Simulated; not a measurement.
# Charge stability of a double quantum dot, constant-interaction model with a charge sensor: effects of single changes

Capacitance matrix C = [[C1, -Cm], [-Cm, C2]], C1 = G1 + X1 + Cm + L1, C2 = G2 + X2 + Cm + L2. Gate charges n1 = (G1 V1 + X1 V2)/q, n2 = (X2 V1 + G2 V2)/q. The state (N1, N2) has U = (1/2) d^T E d with d = (N1 - n1, N2 - n2) and E = q^2 C^(-1). Leads at 0 V; no tunnel coupling, spin or level spacing. The sensor reads s1 <N1> + s2 <N2>.

Parameters, values chosen for the exercise:
```
symbol  value  unit                    meaning
G1         11    aF            gate 1 to dot 1
G2         12    aF            gate 2 to dot 2
X1        2.3    aF            gate 2 to dot 1
X2        2.5    aF            gate 1 to dot 2
Cm         15    aF           between the dots
L1         62    aF  dot 1 to leads and ground
L2         57    aF  dot 2 to leads and ground
s1       0.75           sensor weight of dot 1
s2       0.28           sensor weight of dot 2
T         1.1     K                temperature
```

Constants: q = 1.602176634e-19 C, kB = 1.380649e-23 J/K, Vt = kB T/q. Results are converted to the units shown.

Each table varies one quantity; the others keep the values above.

## Across the interdot transition

The gate charges are n1 = 0.5000 + x, n2 = 0.5000 - x, a line through the middle of the (1,0)-(0,1) boundary. The detuning is U(0,1) - U(1,0); thermal means over all states within two electrons.

Across the interdot transition:
```
x,detuning (meV),<N1>,<N2>,sensor
-0.18,-0.5581,0.01316,0.9883,0.2866
-0.14,-0.4341,0.02907,0.9731,0.2943
-0.092,-0.2852,0.08187,0.9210,0.3193
-0.046,-0.1426,0.2233,0.7792,0.3856
0,0.0000,0.5000,0.5000,0.5150
0.046,0.1426,0.7767,0.2208,0.6444
0.092,0.2852,0.9181,0.07900,0.7107
0.14,0.4341,0.9709,0.02691,0.7357
0.18,0.5581,0.9868,0.01169,0.7434
```

Read the table: what changes, and by how much?

<N1> rises from 0.0132 to 0.987 while <N2> falls from 0.988 to 0.0117; their sum stays within 0.0029 of 1. The detuning moves by EC1 + EC2 - 2 ECm = 3.10 meV for each unit of x. The step is broader than a Fermi function of width kB T = 0.0948 meV, since (0,0) and (1,1) lie only ECm/2 = 1.7 kB T above the two states at x = 0 and are populated too.

## From two dots to one

The states (0,0), (1,0), (0,1) meet where E n = (EC1/2, EC2/2), and (1,1), (1,0), (0,1) where E n = (EC1/2 + ECm, EC2/2 + ECm); the gate voltages follow from n.

Result of one run:
```
Cm (aF),EC1 (meV),ECm (meV),ECm/EC1,separation of the triple points in n1 + n2
69,1.4511,0.71262,0.49110,0.65294
```

What becomes of these results when the between the dots Cm is changed from 69 to 0.66 aF, all else the same?

Result of the changed run:
```
Cm (aF),EC1 (meV),ECm (meV),ECm/EC1,separation of the triple points in n1 + n2
0.66,2.1094,0.019293,0.0091463,0.017678
```

The whole series:
```
Cm (aF),EC1 (meV),ECm (meV),ECm/EC1,separation of the triple points in n1 + n2
0.66,2.1094,0.019293,0.0091463,0.017678
1.4,2.0896,0.040130,0.019204,0.036769
3.1,2.0470,0.085061,0.041555,0.077938
6.7,1.9676,0.16858,0.085678,0.15447
15,1.8269,0.31680,0.17341,0.29027
32,1.6448,0.50855,0.30918,0.46596
69,1.4511,0.71262,0.49110,0.65294
150,1.2950,0.87698,0.67720,0.80353
320,1.1980,0.97918,0.81737,0.89717
700,1.1430,1.0371,0.90732,0.95021
```

ECm/EC1 rises from 0.00915 to 0.907 (it equals Cm/C2), and the separation rises from 0.0177 to 0.950. Zero means a square lattice of independent dots; 1 means parallel lines one electron apart, as for a single large dot. EC1 falls from 2.11 to 1.14 meV.

Numbers from a small program (`OMP_NUM_THREADS=1 python calculate.py 2470129 2470130 out.jsonl`; about 0.01 s on one thread of a shared Intel Xeon 2.30GHz).
